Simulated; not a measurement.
From G(t) - G(o) back to temperature T: competing polymorphs of an oxide film: bulk, surface, grain-boundary, dopant and field terms. Computed by a small Python program. Command: `OMP_NUM_THREADS=1 python calculate.py 3016669 3016670 out.jsonl polymorph inv`. One thread of a shared host (Intel(R) Xeon(R) Processor @ 2.30GHz), about 0.02 s of CPU time with the checks.

Phases: monoclinic m (reference), polar orthorhombic o, tetragonal t. Free energies per formula unit (f.u.); 1 J/m^2 x angstrom^3/nm = 6.241509 meV.

Inputs (values chosen for the exercise, of the order of those of hafnia and zirconia):
```
quantity                                    value          unit
energy of the polar phase o over m           78.4      meV/f.u.
energy of the tetragonal phase t over m       103      meV/f.u.
entropy of o over m                        0.0089  meV/(f.u. K)
entropy of t over m                         0.058  meV/(f.u. K)
surface energy of m                          3.34         J/m^2
surface energy of o                          2.84         J/m^2
surface energy of t                           2.7         J/m^2
grain-boundary energy over surface energy    0.75             -
volume per formula unit Omega                35.1    angstrom^3
film thickness h                               28            nm
grain radius R                                 14            nm
dopant content x                             0.67             %
shift of o per % of dopant                   -6.3      meV/f.u.
shift of t per % of dopant                    -17      meV/f.u.
```

Geometry: columnar grains in a film.

Method. Bulk term b = H - T S + (shift) x, zero for m. The undoped bulk turns from m to t at T = H_t/S_t. Area per volume: A = 2/h + f_b/R (two free faces; the side wall 2/R is shared by two grains and carries f_b gamma); G = b + gamma Omega A.

Task: A run gave the result below. Find the temperature T, known to lie between 500 and 1100 K.

G(t) - G(o) = -18.59772 meV/f.u.

Result:

Each step takes the trial c = (a f_b - b f_a)/(f_b - f_a), f being the result less the target and a, b, c the logarithms of the listed values; c replaces end b, the old b replaces a if the sign of f changed, and otherwise f_a is halved.

Scan of the range:
```
temperature T (K)  G(t) - G(o) (meV/f.u.)
500                              -10.9528
570                              -14.3898
650                              -18.3178
742                              -22.8350
846                              -27.9414
965                              -33.7843
1100                             -40.4128
```

False position (Illinois rule, in the logarithm of the input) inside the bracket:
```
step    end a    end b    trial  G(t) - G(o) (meV/f.u.)
1     650.000  742.000  655.353                -18.5807
2     742.000  655.353  655.679                -18.5967
3     742.000  655.679  655.719                -18.5986
4     655.679  655.719  655.700                -18.5977
```

G(t) - G(o) falls at every point of a 13-point scan of the range (every second point is shown), so one value fits; it is bracketed by 650 and 742. The scan shows a straight line, so linear interpolation between any two rows gives the answer at once. Answer: temperature T = 655.7 K.

Caution: this is an equilibrium ranking; real films often keep the phase that nucleates first on cooling from t.
